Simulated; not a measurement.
# Speciation in dilute and buffered hydrofluoric acid, oxide etch rate and bath loading, step by step

A worked calculation. Computed by a small Python program that keeps every step. Command: `OMP_NUM_THREADS=1 python calculate.py 3120823 3120824 out.jsonl hfetch walk`. One thread of a shared host (Intel(R) Xeon(R) Processor @ 2.30GHz), about 0.01 s of CPU time with the checks. Intermediate numbers are printed to about 6 digits and carried at full precision; extremes and crossings named in words are read from the listed rows.

Concentrations stand for activities, NH4+ and Cl- are spectators, and water ionisation is neglected. H, F and HF2 denote the ions H+, F- and HF2-. The base temperature is 298 K.

Inputs (values chosen for the exercise, of the order of those for thermal oxide at room temperature):
```
quantity,value,unit
HF added,0.84,mol/L
NH4F added,0.63,mol/L
HCl added,0,mol/L
K1 = [H][F]/[HF],0.000732,mol/L
K2 = [HF2]/([HF][F]),3.7,L/mol
K3 = [H2F2]/[HF]^2,2.34,L/mol
rate constant of neutral HF k_a,14,nm L/(min mol)
rate constant of HF2 k_b,49,nm L/(min mol)
activation energy,0.38,eV
temperature error,0.87,K
oxide removed per wafer,38,nm
wafer diameter,20,cm
bath volume,20,L
wafers processed,500,-
```

Constants: k_B = 8.617333262e-05 eV/K.

## One trial

Fluoride balance: [HF] + [F] + 2 [HF2] + 2 [H2F2] = HF added + NH4F added. Acid balance: [H] + [HF] + [HF2] + 2 [H2F2] = HF added + HCl added. For a trial [H], [HF] = [H][F]/K1, and the fluoride balance is a quadratic in [F]. Take pH = 3. The residual is the left side of the acid balance less the right.

[F] = 0.223490 mol/L

[HF] = 0.305315 mol/L

[HF2] = 0.252469 mol/L

[H2F2] = 0.218128 mol/L

residual = 0.155040 mol/L

The residual is positive: the trial holds too much acid, so the pH lies above 3.

## Bisection in pH

Ten halvings of the interval from -1 to 7; a positive residual moves the lower end up.

Steps:
```
step,low,high,trial pH,residual (mol/L)
1,-1.00,7.000000,3.00000,1.55040e-01
2,3.00,7.000000,5.00000,-7.37635e-01
3,3.00,5.000000,4.00000,-4.04074e-01
4,3.00,4.000000,3.50000,-1.44019e-01
5,3.00,3.500000,3.25000,4.10391e-03
6,3.25,3.500000,3.37500,-7.10010e-02
7,3.25,3.375000,3.31250,-3.36405e-02
8,3.25,3.312500,3.28125,-1.48060e-02
9,3.25,3.281250,3.26562,-5.35910e-03
10,3.25,3.265625,3.25781,-6.29427e-04
```

## Equilibrium

The root is refined to 1e-13 in pH = -log10 [H].

pH = 3.25677

[F] = 0.328524 mol/L

[HF] = 0.248475 mol/L

[HF2] = 0.302030 mol/L

[H2F2] = 0.144471 mol/L

The largest share of the fluorine, 41 %, is in HF2-. Caution: at ionic strengths above about 0.5 mol/L activities differ much from concentrations, so pH and rates are only indicative.

## Etch rate

Rate = k_a ([HF] + 2 [H2F2]) + k_b [HF2], an empirical two-term form. Time = oxide/rate; a temperature error changes the rate by exp((E_a/k_B)(1/298 - 1/(298 + error))) - 1.

etch rate = 22.3233 nm/min

share of HF2 in the rate = 66.2961 %

etch time = 102.135 s

rate change from the temperature error = 4.40168 %

## Trading HF for NH4F at fixed fluoride

Total fluoride is held at HF + NH4F added, without HCl; x is the share added as HF.

Against x:
```
x,pH,[F] (mol/L),[HF] (mol/L),[HF2] (mol/L),rate (nm/min)
0.05,5.17322,1.33596,0.012248,0.060543,3.1479
0.15,4.54107,1.07993,0.042444,0.169596,9.0225
0.30,3.98910,0.74298,0.104080,0.286120,16.1868
0.40,3.69505,0.56107,0.154687,0.321127,19.4686
0.50,3.43266,0.41457,0.209137,0.320798,21.5128
0.60,3.18759,0.29774,0.264075,0.290912,22.5208
0.75,2.81100,0.16258,0.343213,0.206462,22.6395
0.90,2.29384,0.05990,0.415965,0.092186,21.6773
1.00,1.52475,0.01114,0.454528,0.018732,20.8174
```

[HF2] is largest at x = 0.4 and the rate at x = 0.75 among these rows; HF2 needs both HF and F. At its best the mixture etches 1.09 times as fast as HF alone.

## Bath loading

Loading: SiO2 + 6 HF -> 2 H + SiF6(2-) + 2 H2O. With y mol/L of oxide dissolved, 6 y of fluoride is bound and 4 y of acid is used up: the balances use fluoride - 6 y and acid - 4 y. y = wafers x area x thickness x 0.03745 mol/cm^3/volume, one face of each wafer.

oxide dissolved y = 1.11770 mmol/L

pH after loading = 3.25746

rate after loading = 22.2042 nm/min

change of the rate = -0.533467 %

Checks made by the program: charge balance [H] + [NH4] = [F] + [HF2] + [Cl] (relative difference below 1e-10).
